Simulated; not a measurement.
Worked calculation: electron mobility of a polar semiconductor by Rode's iterative solution of the Boltzmann equation. Computed by a small Python program that keeps every step. Command: `OMP_NUM_THREADS=1 python calculate.py 3019566 3019567 out.jsonl rode walk`. One thread of a shared host (Intel(R) Xeon(R) Processor @ 2.30GHz), about 0.01 s of CPU time with the checks. Intermediate numbers are printed to about 6 digits and carried at full precision; extremes and crossings named in words are read from the listed rows.

The distribution is f(E) + e F l(E) (-df/dE) cos(theta) for a weak field F, theta counted from the force; l(E) is a mean free path. Elastic processes enter by their momentum rate, polar optical phonons by out- and in-scattering terms. One valley only: where upper valleys lie close, measured mobilities are lower. The density n is prescribed, even where a narrow-gap material would have more intrinsic carriers.

Inputs (values chosen for the exercise, modelled on GaN):
```
quantity                               value    unit
effective mass m                       0.196     m_0
non-parabolicity alpha                  0.18    1/eV
static permittivity eps_s                9.7       -
high-frequency permittivity eps_inf      5.3       -
density rho                             6150  kg/m^3
sound velocity v_l                      8180     m/s
acoustic deformation potential D_A       8.4      eV
optical phonon energy hbar w            93.6     meV
piezoelectric coupling K                 0.1       -
electron density n                   9.4e+17  1/cm^3
compensation ratio C                       0       -
temperature T                            350       K
grid points per phonon energy s            6       -
iteration cap                              2       -
```

Band: Kane. Elastic processes: acoustic, piezoelectric, impurity.

Constants: k_B = 8.617333262e-05 eV/K; m_0 = 9.1093837015e-31 kg; e = 1.602176634e-19 C; hbar = 1.054571817e-34 J s; eps_0 = 8.8541878128e-12 F/m; k_B = 1.380649e-23 J/K; hbar = 6.582119569e-16 eV s.

## Fermi level and screening

Kane band: hbar^2 k^2/(2 m) = E (1 + alpha E), speed v = hbar k/(m (1 + 2 alpha E)), states per spin, volume and energy g(E) = m k (1 + 2 alpha E)/(2 pi^2 hbar^2); overlap factors are set to 1. Masses are multiplied by m_0 and all formulas are in SI units. The reduced Fermi level eta = E_F/(k_B T) solves n = 2 Z int g f dE with f = 1/(1 + exp(x - eta)) (Z = 1 unless valleys are given); screening length L_s = sqrt(eps_s eps_0 k_B T/(e^2 dn/deta)), dn/deta = 2 Z int g f (1 - f) dE. Integrals over x = E/(k_B T) use 160 Gauss-Legendre points in u = sqrt(x) from 0 to sqrt(max(eta, 0) + 32). N_I = n (1 + C)/(1 - C).

reduced Fermi level eta = -0.974707

screening length L_s = 4.38148 nm

ionised impurity density N_I = 9.40e+17 1/cm^3

## Rates on one ladder of the grid

Phonon occupation N_q = 1/(exp(hbar w/(k_B T)) - 1). Acoustic deformation potential (elastic, equipartition, absorption and emission together): 1/tau = 2 pi k_B T D_A^2 g(E)/(hbar rho v_l^2). Piezoelectric (elastic, unscreened, momentum relaxation): 1/tau = e^2 K^2 k_B T m (1 + 2 alpha E)/(2 pi eps_s eps_0 hbar^3 k), with alpha = 0 for a parabolic band. Singly charged impurities, momentum relaxation: 1/tau = N_I e^4 m (1 + 2 alpha E) Phi/(8 pi (eps_s eps_0)^2 hbar^3 k^3), with alpha = 0 for a parabolic band. Brooks-Herring: Phi = ln(1 + b) - b/(1 + b), b = 4 k^2 L_s^2. Polar optical, unscreened: W = e^2 w (1/eps_inf - 1/eps_s) m (1 + 2 alpha E') ln|(k + k')/(k - k')| / (4 pi eps_0 hbar^2 k), times N_q for absorption (E' = E + hbar w) and N_q + 1 for emission (E' = E - hbar w > 0), with alpha = 0 for a parabolic band; mean cosine of the angle <cos> = (k^2 + k'^2)/(2 k k') - 1/ln|(k + k')/(k - k')|. Energy grid E_j = (j + 1/2) hbar w/s, j = 0, 1, ..., up to (max(eta, 0) + 18) k_B T, so that E_j +/- hbar w are grid points; l = 0 beyond the grid; integrals are sums times the spacing. With f' = f(E'): out-scattering S_o = sum over absorption and emission of W (1 - f')/(1 - f); nu = sum of elastic rates; the in-scattering weights are c+ = W_abs <cos> (1 - f')/(1 - f) for E' = E + hbar w and c- likewise for emission.

Points j = s/2, s/2 + s, ... (the first seven rungs, or as many as the grid holds), rates in 1e12/s:
```
E (meV)  v (m/s)       nu      S_o       c+       c-
54.6      308506  8.67909   6.1791  2.55472   0.0000
148.2     496095  3.79793  76.9513  2.97555  29.5774
241.8     619054  2.96444  95.3510  3.11541  49.6065
335.4     712856  2.76438  98.1595  3.16671  56.6765
429.0     788873  2.77225  98.3633  3.18563  60.0688
522.6     852586  2.87316  97.9042  3.19161  61.9804
```

Points one phonon energy apart are coupled only to each other, so the grid falls into s independent ladders.

## The first two iterations on one ladder of the grid

Iteration: l_new(E) = [v(E) + c+ l(E + hbar w) + c- l(E - hbar w)]/(nu + S_o), from l = 0.

l after iteration 1 (nm): 20.7633  6.1437  6.2966  7.0633  7.8002  8.4601

l after iteration 2 (all rungs but the last shown) (nm): 21.8197  13.9810  9.6203  10.8441  12.2618

In-scattering lengthens l on the lowest rung by 5.1 % and on the second by 127.6 % in this step.

## The whole iteration

mu = e sum g v l f (1 - f) / (3 k_B T sum g f) over the grid; stop when mu changes by less than 1e-8 of itself.

Course of the iteration:
```
iteration  mu (cm^2/(V s))  relative change
1                  421.579          1.00000
2                  464.755          0.09290
```

mobility mu = 464.755 cm^2/(V s)

iterations = 2

The cap of 2 iterations was reached with mu still rising by 9.3 % in the last step, so the value is too low.

Reruns converge with iteration cap = 200.
